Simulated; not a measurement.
Inside a calculation. Model: p-channel MOS with a buried SiGe layer: buried and surface channels.

A small program, `OMP_NUM_THREADS=1 python calculate.py 2042093 2042094 out.jsonl`; Intel Xeon 2.30GHz, shared host, one thread, about 0.03 s. Printed values are rounded.

Gate, insulator, undoped silicon cap (tc), undoped SiGe layer (tw), n-type body with full ionisation. One permittivity for all semiconductor layers. u is the upward band bending at the top of the SiGe layer, where the buried holes p2 sit as a sheet; the surface holes p1 sit at the insulator. Each sheet is one two-dimensional band: p = D Vt ln(1 + exp(eta)), D = m m0 q/(pi hbar^2). E0 = Eg - Vt ln(Nc/Nd) is the height of the Fermi level above the valence edge in the neutral body. Cox = eps0 eox/tox.

Inputs (values chosen for the exercise); band and dielectric values close to those of silicon: temperature T = 350 K; band gap Eg = 1.13 eV; relative permittivity eps_r = 11.9; conduction-band density of states at T Nc = 3.59e19 cm^-3; relative permittivity of the gate insulator (close to zirconium oxide) eox = 25.2; insulator thickness tox = 7.5 nm; donor density of the body below the channel Nd = 3.3e17 cm^-3; flat-band voltage Vfb = 0.45 V; germanium fraction of the buried layer x = 0.3; valence-band offset per unit of x kv = 0.74 eV; silicon cap thickness tc = 5.9 nm; thickness of the SiGe layer tw = 11.4 nm; density-of-states mass of holes at the surface m1 = 0.47 m0; density-of-states mass of holes in the SiGe m2 = 0.33 m0; hole mobility at the surface u1 = 110 cm^2/(V s); hole mobility in the SiGe u2 = 120 cm^2/(V s); quantisation energy, taken equal in both channels Eq = 0.07 eV; gate voltage Vg = -1.31 V.

Constants: q = 1.602176634e-19 C, kB = 1.380649e-23 J/K, hbar = 1.054571817e-34 J s, m0 = 9.1093837015e-31 kg, Vt = kB T/q, eps0 = 8.8541878128e-14 F/cm where lengths are in cm. Results are converted to the units shown.

Range of the model: Fixed quantisation energies and sheet charges are rough: real levels rise with the field, and thin caps let the two channels merge.

## Starting value

u = 0.87 V.

u at the start = 0.87 V

## Iteration 1: new u

Depletion below the SiGe: u - Vt = q Nd W^2/(2 eps0 eps_r) + q Nd W tw/(eps0 eps_r); N_dep = Nd W; eta2 = (u + kv x - Eq - E0)/Vt; us = u + q (N_dep + p2) tc/(eps0 eps_r); eta1 = (us - Eq - E0)/Vt; Vg = Vfb - us - q (N_dep + p1 + p2)/Cox. Newton step u(new) = u - (Vg(u) - Vg)/s, s = dVg/du by central differences over 1e-6 V.

W = 47.5685 nm
N_dep = 1.56976e12 cm^-2
p2 = 5.79489e12 cm^-2
us = 1.53072 V
p1 = 9.27005e13 cm^-2
Vg(u) = -6.46969 V
s = -125.990
u after iteration 1 = 0.829047 V

## Iteration 2: new u

As before.

W = 46.1678 nm
N_dep = 1.52354e12 cm^-2
p2 = 2.39593e12 cm^-2
us = 1.18068 V
p1 = 2.40785e13 cm^-2
Vg(u) = -2.23850 V
s = -77.5847
u after iteration 2 = 0.817079 V

## Course of the iteration

Stop when the step is below 1e-10 V, or after 40 iterations.

Course of the iteration:
```
iteration  u before the step (V)   step (V)
1                           0.87    -0.0410
2                       0.829047    -0.0120
3                       0.817079   -2.15e-3
4                       0.814930   -1.07e-4
5                       0.814823   -2.78e-7
6                       0.814822  -1.88e-12
```

Converged in 6 iterations.

## Hole sheets and mean mobility

converged u = 0.814822 V

Depletion below the SiGe: u - Vt = q Nd W^2/(2 eps0 eps_r) + q Nd W tw/(eps0 eps_r); N_dep = Nd W; eta2 = (u + kv x - Eq - E0)/Vt; us = u + q (N_dep + p2) tc/(eps0 eps_r); eta1 = (us - Eq - E0)/Vt; Vg = Vfb - us - q (N_dep + p1 + p2)/Cox. Share p2/(p1 + p2); mean mobility (u1 p1 + u2 p2)/(p1 + p2); field in the cap q (N_dep + p2)/(eps0 eps_r).

p2 = 1.64772e12 cm^-2
p1 = 9.13987e12 cm^-2
share in the SiGe = 15.2742 %
mean mobility = 111.527 cm^2/(V s)
field in the cap = 0.479740 MV/cm
drop across the cap = 0.283046 V

The drop across the cap is 1.27 of the offset kv x = 0.222 eV, so the surface is the deeper well for holes.
